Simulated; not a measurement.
Transient enhanced diffusion after implantation: plus-n interstitials, dissolving clusters and loss to the surface. Changing the depth of the damage R_p. Computed by a small Python program. Command: `OMP_NUM_THREADS=1 python calculate.py 3002307 3002308 out.jsonl ted sweep`. One thread of a shared host (Intel(R) Xeon(R) Processor @ 2.30GHz), about 0.02 s of CPU time with the checks.

The implant leaves n Q interstitials in clusters at depth R_p. While clusters last they hold the free interstitials at a supersaturation S = C_I/C_I*; interstitials drain to the surface, and the part f_I of the dopant diffusion that uses interstitials speeds up in proportion to S.

Inputs (values chosen for the exercise, modelled on arsenic in silicon):
```
quantity                                        value      unit
dopant prefactor D0                              10.9    cm^2/s
dopant activation energy E                       3.95        eV
interstitial share f_I of the diffusion           0.4         -
prefactor of D_I C_I*                         1.7e+26  1/(cm s)
activation energy of D_I C_I*                    4.93        eV
prefactor S0 of the supersaturation           0.00014         -
energy E_S of the supersaturation                1.54        eV
implant dose Q                                3.4e+14    1/cm^2
interstitials kept per ion n                        2         -
surface recombination length L_s                  6.4        nm
starting width of the dopant profile sigma_0      8.2        nm
anneal (peak) temperature T                       825         C
ramp rate                                          50       C/s
```

Anneal: spike.

Constants: k_B = 8.617333262e-05 eV/K.

Method:
- D* = D0 exp(-E/(k_B T)); D_I C_I* = P0 exp(-E_I/(k_B T)); S = 1 + S0 exp(E_S/(k_B T)); flux to the surface J = D_I C_I* (S - 1)/(R_p + L_s); D/D* = f_I S + (1 - f_I)/S, taking vacancies as depleted to 1/S. 1 nm = 1e-7 cm.
- Temperatures in kelvin are T(C) + 273.15.
- The clusters last tau = n Q/J. If they dissolve fully at this T, the extra budget is (D/D* - 1) D* tau.
- Spike: T rises from 600 C to the peak at the ramp rate and falls back at a third of that rate, without hold. Trapezoid rule with 4000 equal temperature steps each way. Integrate dN/dt = -J while N > 0 from N = n Q, and d(Dt)/dt = D* (D/D*) while N > 0, D* afterwards; sigma^2 = sigma_0^2 + 2 (Dt).

One run for each value:
```
depth of the damage R_p (nm)  duration tau (s)  extra budget if complete (cm^2)  final width sigma (nm)
2.0                                         87                        4.602e-13                   8.405
4.1                                        108                        5.753e-13                   8.405
8.4                                        153                        8.109e-13                   8.405
17.0                                       242                        1.282e-12                   8.405
35.0                                       427                        2.268e-12                   8.405
72.0                                       809                        4.295e-12                   8.405
150.0                                     1614                        8.569e-12                   8.405
300.0                                     3163                        1.679e-11                   8.405
```

Over the rows, duration tau (s) rises from 86.7 to 3160 (exponent d ln y / d ln x 0.31 between the first rows and 0.97 between the last); extra budget if complete (cm^2) rises from 4.60e-13 to 1.68e-11 (exponent d ln y / d ln x 0.31 between the first rows and 0.97 between the last); final width sigma (nm) does not change. Both scale with R_p + L_s, so well below L_s = 6.4 nm a shallower implant gains little.

Caution (all rows): at doses this high heavy ions amorphise the silicon, boron forms immobile clusters with interstitials, and loops may form; each changes the number of interstitials released. Caution (all rows): a constant S is a simplification: real clusters ripen, so S falls during the anneal; extrinsic diffusion, dopant clustering and the effect of the surface on the dopant profile are ignored.
